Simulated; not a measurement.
# Thermodynamics of metal silicides: hull, first phase, silicon consumed, nucleation and stability against SiO2, step by step

A worked calculation. Computed by a small Python program that keeps every step. Command: `OMP_NUM_THREADS=1 python calculate.py 3017434 3017435 out.jsonl silphase walk`. One thread of a shared host (Intel(R) Xeon(R) Processor @ 2.30GHz), about 0.01 s of CPU time with the checks. Intermediate numbers are printed to about 5 digits and carried at full precision; extremes and crossings named in words are read from the listed rows.

Entropies of formation of the solids are neglected, so heats stand for free energies. Si fractions: M2Si 0.3333, MSi 0.5000, MSi2 0.6667.

Inputs (values chosen for the exercise, of the order of those of nickel silicides for heats and volumes only): heat of formation of M2Si = -48.7 kJ/mol atoms; heat of formation of MSi = -40.7 kJ/mol atoms; heat of formation of MSi2 = -28.6 kJ/mol atoms; molar volume of M = 6.59 cm^3/mol; molar volume of Si = 12.06 cm^3/mol; Si fraction x_e at the lowest liquidus = 0.22; metal thickness t = 31 nm; silicon available t_Si = 36 nm; change of interface energy gamma = 0.15 J/m^2; temperature T = 625 K; dG of SiO2 at 900 K per mole of O2 = -750 kJ/mol; dG of the oxide of M at 900 K per mole of O2 = -313 kJ/mol.

Phases: M2Si, MSi, MSi2.

volumes of the three phases per mole of M (cm^3/mol): [9.69, 15, 23.7]

resistivities of the three phases (microohm cm): [27, 25, 43]

Constants: e = 1.602176634e-19 C; k_B = 8.617333262e-05 eV/K.

## Which phases are stable

A phase is stable if it lies below every straight line between a phase on its left and one on its right (M and Si at zero). Distance = its heat less the lowest such line, negative for a stable phase.

distance to the lowest tie line (kJ/mol atoms): M2Si -21.567, MSi -2.050, MSi2 -1.467

All three are stable.

## First phase

Effective heat of formation: at the interface the mixture has the Si fraction x_e; the limiting element scales the heat, H_eff = H x_e/x if x_e < x, H (1 - x_e)/(1 - x) otherwise. The rule names the most negative as the first phase; its restriction to congruently melting phases is left out here.

H_eff (kJ/mol atoms): M2Si -32.142, MSi -17.908, MSi2 -9.438

most negative H_eff = -32.142 kJ/mol atoms

The rule picks M2Si, ahead of MSi by 14.2 kJ/mol. The rule is empirical and ignores nucleation barriers.

## Thickness, silicon consumed, volume change, sheet resistance

Per phase M_a Si_b, for ample silicon (not limited to t_Si): silicide thickness = t V/V_M; silicon consumed = t (b/a) V_Si/V_M; net volume change = V/(V_M + (b/a) V_Si) - 1; the top surface lies (silicide thickness - silicon consumed) above the old interface; sheet resistance = resistivity/thickness.

Films:
```
phase  thickness (nm)  Si consumed (nm)  volume change (%)  top above old interface (nm)  sheet resistance (ohm)
M2Si            45.58             28.37            -23.217                        17.217                  5.9233
MSi             70.56             56.73            -19.571                        13.830                  3.5430
MSi2           111.49            113.46            -22.826                        -1.976                  3.8569
```

silicon consumed by MSi = 56.731 nm

sheet resistance of MSi = 3.5430 ohm

For a given sheet resistance the silicon consumed goes as resistivity x (b/a)/V: M2Si 1.39, MSi 1.67, MSi2 3.63. It is least for M2Si, which matters on shallow junctions and thin silicon. All three reactions shrink the total volume.

## End state on a thin silicon layer

Overall Si fraction x0 = (t_Si/V_Si)/(t_Si/V_Si + t/V_M). In equilibrium the two stable phases that bracket x0 share the atoms by the lever rule.

overall Si fraction x0 = 0.38822

End state: M2Si + MSi

share of atoms in the Si-richer phase = 0.32931

## Nucleation of MSi2 from MSi and Si

Where free silicon remains, MSi + Si -> MSi2 gains dH = 3 H(MSi2) - 2 H(MSi) per mole of M; per volume dG = |dH|/V(MSi2); r* = 2 gamma/dG, W* = 16 pi gamma^3/(3 dG^2). For comparison the same with MSi forming from the elements, 2 |H(MSi)|/V(MSi).

dH of the reaction = -4.4 kJ/mol M

driving force = 0.18565 kJ/cm^3

critical radius = 1.6159 nm

barrier W* = 10.240 eV

W*/(k_B T) = 190.13

barrier for MSi from the elements = 0.011985 eV

The barrier is 850 times that of MSi from the elements, since little energy is left to gain: homogeneous nucleation is out of reach, and only sites that cut the interface energy (grain boundaries, triple junctions) can start it.

## Metal on SiO2

Per mole of O2: M + SiO2 -> oxide of M + (1/b) M_a Si_b has dG = G(oxide of M) - G(SiO2) + ((a + b)/b) H for each silicide; without silicide the last term is absent.

dG without silicide = 437 kJ/mol O2

dG with silicide (kJ/mol O2): M2Si 290.9, MSi 355.6, MSi2 394.1

lowest dG = 290.9 kJ/mol O2

The metal is stable on SiO2 (a tie line joins them), which helps in self-aligned silicide steps; adhesion to the oxide is then often poor.

## First phase against the interface composition

The formulas are those given above.

H_eff (kJ/mol atoms):
```
x_e       M2Si      MSi     MSi2  first phase
0.10  -14.6100   -8.140   -4.290         M2Si
0.20  -29.2200  -16.280   -8.580         M2Si
0.30  -43.8300  -24.420  -12.870         M2Si
0.36  -46.7520  -29.304  -15.444         M2Si
0.42  -42.3690  -34.188  -18.018         M2Si
0.48  -37.9860  -39.072  -20.592          MSi
0.54  -33.6030  -37.444  -23.166          MSi
0.60  -29.2200  -32.560  -25.740          MSi
0.66  -24.8370  -27.676  -28.314         MSi2
0.75  -18.2625  -20.350  -21.450         MSi2
```

Each phase is a triangle with its apex at its own composition. In order of x_e the first phase is M2Si, then MSi, then MSi2. On either side of all three the ranking is that of H/x (Si-poor) or H/(1 - x) (Si-rich).

Checks made by the program: conservation of silicon atoms (relative difference below 1e-10).
